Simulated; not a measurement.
Finite square well with mass mismatch (envelope functions): sweeps and comparisons. A value that a table varies takes the place of the one given here.

A square well of width L and depth V0, mass mw inside and mb outside, energies from the bottom of the well, c = hbar^2/2m0. k = sqrt(mw E/c), kappa = sqrt(mb (V0 - E)/c). psi and psi'/m are continuous at the walls (BenDaniel-Duke), so level n solves k L + 2 atan[(k/mw)/(kappa/mb)] = n pi.

Non-parabolic bands: mw is replaced by mw (1 + alpha_w E) and mb by mb (1 - alpha_b (V0 - E)), in k, kappa and the matching condition alike.

Constants: hbar^2/2m0 = 3.80998211 eV angstrom^2.

Inputs chosen for the exercise (near those of a GaAs well in AlAs, Gamma valley only: the X edge of AlAs, about 0.2 eV up, is left out; not measured data): V0 = 1.002 eV (barrier height); mw = 0.0679 m0 (mass in the well); mb = 0.15 m0 (mass in the barrier); Ls = (12, 18, 26, 40, 60, 89, 134) angstrom (widths); L = 18 angstrom (well width); alpha_w = 0.62 1/eV (non-parabolicity in the well); alpha_b = 0.12 1/eV (non-parabolicity in the barrier).

## Width of the well

Levels against L, beside the infinite well E1(hard) = c (pi/L)^2/mw; Pb is the probability of level 1 in the barriers; a dash marks an unbound level.

Levels:
```
L (angstrom)  bound levels  E1 (eV)  E2 (eV)  E1(hard) (eV)     Pb
12                       1   0.5181        -         3.8458  0.321
18                       1   0.3654        -         1.7093  0.189
26                       2   0.2482   0.9639         0.8192  0.107
40                       2   0.1460   0.6023         0.3461  0.049
60                       3   0.0827   0.3377         0.1538  0.021
89                       4   0.0449   0.1816         0.0699  0.009
134                      6   0.0227   0.0912         0.0308  0.003
```

What can be read from the table?

The infinite well overestimates E1 by a factor 7.42 at 12 angstrom and 1.36 at 134 angstrom. The local exponent d ln E1/d ln L goes from -0.86 (first two rows) to -1.67 (last two), towards the -2 of hard walls, as Pb falls from 0.321 to 0.003. E2 - E1 is largest at 26 angstrom of the widths listed. Non-parabolicity, which grows with the level, already counts at a few tenths of an eV, and levels above about 0.5 eV lie beyond a parabolic band.

## Levels of description

The same well five ways. mb = mw: the barrier takes the mass of the well. psi' continuous: kappa holds mb but the condition drops the masses, k L + 2 atan(k/kappa) = n pi. The last column is measured against BenDaniel-Duke.

Levels (eV):
```
model                E1      E2       E3  E1 - E1(BDD) (meV)
infinite walls   1.7093  6.8370  15.3833              1343.9
mb = mw          0.4661       -        -               100.7
BenDaniel-Duke   0.3654       -        -                 0.0
psi' continuous  0.5732       -        -               207.9
non-parabolic    0.3622       -        -                -3.2
```

What does this show, and why?

Hard walls put E1 1343.9 meV too high. Ignoring the mass step moves it by +100.7 meV and the wrong matching by +207.9 meV: with mb/mw = 2.21, continuity of psi'/m lets the slope outside be 2.21 times the slope inside, which acts like a softer wall. Non-parabolicity shifts E1 by -3.2 meV, the balance of a heavier mass in the well, which lowers it, and a lighter mass deep in the barrier, which hardens the wall. Among the finite wells the largest departure in E1 is that of the model 'psi' continuous'.

## What each parameter does

Parabolic bands. Pb is the probability of level 1 in the barriers, (A^2/kappa)/(A^2/kappa + L/2 + sin(kL)/(2k)) with A = cos(kL/2). Each row changes one parameter from the base and keeps the others.

Results:
```
case             E1 (eV)  bound levels      Pb  V0 - E1 (eV)
base              0.3654             1  0.1890        0.6366
L = 20 angstrom   0.3292             1  0.1619        0.6728
V0 = 1.152 eV     0.3923             1  0.1707        0.7597
mw = 0.0611 m0    0.3710             1  0.1960        0.6310
mb = 0.12 m0      0.3927             1  0.2044        0.6093
```

What does this show?

The largest shifts from the base row, up to three for each result and ties (the steps differ in size, so this ranks the rows, not the parameters). E1 (eV): L -0.0362, mb +0.0273, V0 +0.0269. bound levels: unchanged at the printed digits by L, V0, mw and mb. Pb: L -0.0271, V0 -0.0183, mb +0.0154. V0 - E1 (eV): V0 +0.1231, L +0.0362, mb -0.0273.

A small program; command `OMP_NUM_THREADS=1 python calculate.py 1282088 1282089 out.jsonl`; about 0.01 s on one thread of a shared Intel(R) Xeon(R) Processor @ 2.30GHz.
